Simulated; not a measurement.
Inside a calculation. Model: silicon, its oxide and volatile SiO: active and passive oxidation, oxide removal in vacuum and hydrogen. Computed by a small Python program that keeps every step. Command: `OMP_NUM_THREADS=1 python calculate.py 3010238 3010239 out.jsonl sioeq walk`. One thread of a shared host (Intel(R) Xeon(R) Processor @ 2.30GHz), about 0.01 s of CPU time with the checks. Intermediate numbers are printed to about 5 digits and carried at full precision; extremes and crossings named in words are read from the listed rows.

Ideal gases, pure solids, standard pressure 1e5 Pa; N_Si = 49.9 atoms/nm^3, N_ox = 22.1 SiO2/nm^3, masses SiO 44.085 u and O2 31.998 u.

Inputs (values chosen for the exercise, modelled on the Si-O-H system):

| quantity | value | unit |
|---|---|---|
| dH of Si + SiO2 -> 2 SiO(g) | 689.3 | kJ/mol |
| dS of Si + SiO2 -> 2 SiO(g) | 331 | J/(mol K) |
| dH of Si + 2 H2O -> SiO2 + 2 H2 | -413.3 | kJ/mol |
| dS of Si + 2 H2O -> SiO2 + 2 H2 | -62.5 | J/(mol K) |
| temperature T | 1460 | K |
| total pressure p | 10000 | Pa |
| oxidant fraction y | 27 | ppm |
| gas diffusivity of the oxidant at 273 K and 1e5 Pa | 0.73 | cm^2/s |
| diffusivity ratio D(SiO)/D(oxidant) | 0.73 | - |
| boundary layer delta | 0.51 | cm |
| oxide thickness d | 2.4 | nm |
| evaporation coefficient alpha of SiO | 0.0048 | - |

Ambient: H2O in hydrogen.

Constants: R = 8.314462618 J/(mol K); u = 1.6605390666e-27 kg; k_B = 1.380649e-23 J/K; e = 1.602176634e-19 C; N_A = 6.02214076e+23 1/mol.

## SiO pressure over Si and SiO2

At the Si/SiO2 contact p_eq(SiO) = 1e5 Pa x exp[-(dH - T dS)/(2 R T)]. Free evaporation: flux = alpha p_eq/sqrt(2 pi M k_B T); two SiO remove one SiO2, so the oxide thins at flux/(2 N_ox).

p_eq(SiO) = 20.621 Pa

evaporation flux = 1028.0 1/(nm^2 s)

thinning rate = 23.257 nm/s

time to remove the oxide in vacuum = 0.10320 s

p_eq rises a decade for each 118 K. Caution: real oxides go by voids that nucleate and spread, which takes longer than uniform thinning.

## Active or passive

At the Si/SiO2 contact p_eq(SiO) = 1e5 Pa x exp[-(dH - T dS)/(2 R T)]. Wagner's model: across one boundary layer the oxidant flows in and SiO out, Si + H2O -> SiO + H2, so p_SiO(surface) = p_ox/ratio of diffusivities. Oxide forms when this reaches p_eq: p_c = [D(SiO)/D(ox)] p_eq. D = D0 (T/273)^1.75 (1e5/p); etch rate when active = D p_ox/(delta k_B T N_Si). The oxidant pressure at the surface is taken as zero. p_ox = y p.

oxidant pressure p_ox = 0.27 Pa

critical pressure p_c = 15.053 Pa

p_ox/p_c = 0.017936

etch rate at min(p_ox, p_c) = 43.357 nm/min

temperature above which the surface stays bare = 1278.9 K

Active: the surface is free of oxide and is etched in step with the oxidant pressure.

## Can hydrogen reduce the oxide directly?

Si + 2 H2O = SiO2 + 2 H2 is in equilibrium at p(H2O)/p(H2) = exp[(dH - T dS)/(2 R T)].

equilibrium water fraction = 1.7342 ppm

p_c over the pressure for direct reduction = 868.03

Direct reduction needs under 1.7 ppm of water, whereas the SiO route tolerates 1500 ppm: a hydrogen bake cleans through SiO, helped by low total pressure.

## Removing the oxide in this ambient

The net loss of SiO is the evaporation flux alpha p_eq/sqrt(2 pi M k_B T) in series with diffusion, D(SiO) p_eq/(delta k_B T) with D(SiO) = ratio x D0 (T/273)^1.75 (1e5/p), less the oxidant supply, p_ox/p_c times that diffusion flux; time = 2 N_ox d/flux; none if the net flux is not positive (shown as 0).

net flux of SiO = 644.11 1/(nm^2 s)

bake time = 0.16469 s

The bake takes 1.6 times as long as in vacuum.

## The boundary against temperature

The formulas are those given above.

Boundary:

| T (K) | p_eq(SiO) (Pa) | p_c (Pa) | p_c/p (ppm) | largest etch rate, at p_ox = p_c (nm/min) | state at p_ox |
|---|---|---|---|---|---|
| 973 | 1.3893e-05 | 1.0142e-05 | 1.0142e-03 | 1.2013e-03 | passive |
| 1048 | 2.9301e-04 | 2.1390e-04 | 2.1390e-02 | 2.6786e-02 | passive |
| 1123 | 4.1125e-03 | 3.0021e-03 | 3.0021e-01 | 3.9596e-01 | passive |
| 1198 | 4.1466e-02 | 3.0270e-02 | 3.0270e+00 | 4.1907e+00 | passive |
| 1273 | 3.1843e-01 | 2.3246e-01 | 2.3246e+01 | 3.3682e+01 | passive |
| 1348 | 1.9491e+00 | 1.4228e+00 | 1.4228e+02 | 2.1521e+02 | active |
| 1423 | 9.8561e+00 | 7.1949e+00 | 7.1949e+02 | 1.1334e+03 | active |
| 1498 | 4.2374e+01 | 3.0933e+01 | 3.0933e+03 | 5.0639e+03 | active |

From 973 to 1498 K the tolerated oxidant rises by 6.5 decades, with the slope dH/2 = 3.57 eV. The given ambient is active in 3 of the eight rows. At 973 K a bare surface needs under 1.0e-5 Pa of oxidant, which is why cool epitaxy needs ultraclean gas, low pressure or high vacuum.

Checks made by the program: van 't Hoff slope (relative difference below 1e-10).
